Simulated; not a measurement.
Ellingham lines: oxide stability, oxygen pressures, gas ratios and reactions at interfaces. From log10 p(O2) of oxide 1 back to dS of oxide 1. Computed by a small Python program. Command: `OMP_NUM_THREADS=1 python calculate.py 3001658 3001659 out.jsonl elling inv`. One thread of a shared host (Intel(R) Xeon(R) Processor @ 2.30GHz), about 0.01 s of CPU time with the checks.

dG = dH - T dS with constant dH and dS, pure solids at unit activity unless said otherwise, pressures in bar. The gas reaction is 2 CO + O2 -> 2 CO2. Melting, changes of phase, lower oxides and carbides, which would bend or add lines, are left out.

Inputs (values chosen for the exercise, modelled on NiO (oxide 1) and SiO2 (oxide 2)):

| quantity | value | unit |
|---|---|---|
| dH of oxide 1 | -468.2 | kJ/mol O2 |
| dH of oxide 2 | -899.9 | kJ/mol O2 |
| dS of oxide 2 | -177 | J/(mol K) |
| temperature T | 1225 | K |

Reactions per mole of O2: 2 Ni + O2 -> oxide 1; Si + O2 -> oxide 2.

Constants: R = 8.314462618 J/(mol K).

Method. dG = dH - T dS; metal and oxide coexist at log10 p(O2) = dG/(R T ln 10).

Question. A run gave the result below. Find the dS of oxide 1, known to lie between -280 and -140 J/(mol K).

log10 p(O2) of oxide 1 = -10.3268

Answer.

Each step takes the trial c = (a f_b - b f_a)/(f_b - f_a), f being the result less the target; c replaces end b, the old b replaces a if the sign of f changed, and otherwise f_a is halved.

Scan of the range:

| dS of oxide 1 (J/(mol K)) | log10 p(O2) of oxide 1 |
|---|---|
| -280 | -5.3385 |
| -257 | -6.5399 |
| -233 | -7.7935 |
| -210 | -8.9948 |
| -187 | -10.1962 |
| -163 | -11.4498 |
| -140 | -12.6512 |

False position (Illinois rule) inside the bracket:

| step | end a | end b | trial | log10 p(O2) of oxide 1 |
|---|---|---|---|---|
| 1 | -187 | -163 | -184.500 | -10.3268 |

log10 p(O2) of oxide 1 falls at every point of a 13-point scan of the range (every second point is shown), so one value fits; it is bracketed by -187 and -163. The scan shows a straight line, so linear interpolation between any two rows gives the answer at once. Answer: dS of oxide 1 = -184.5 J/(mol K).
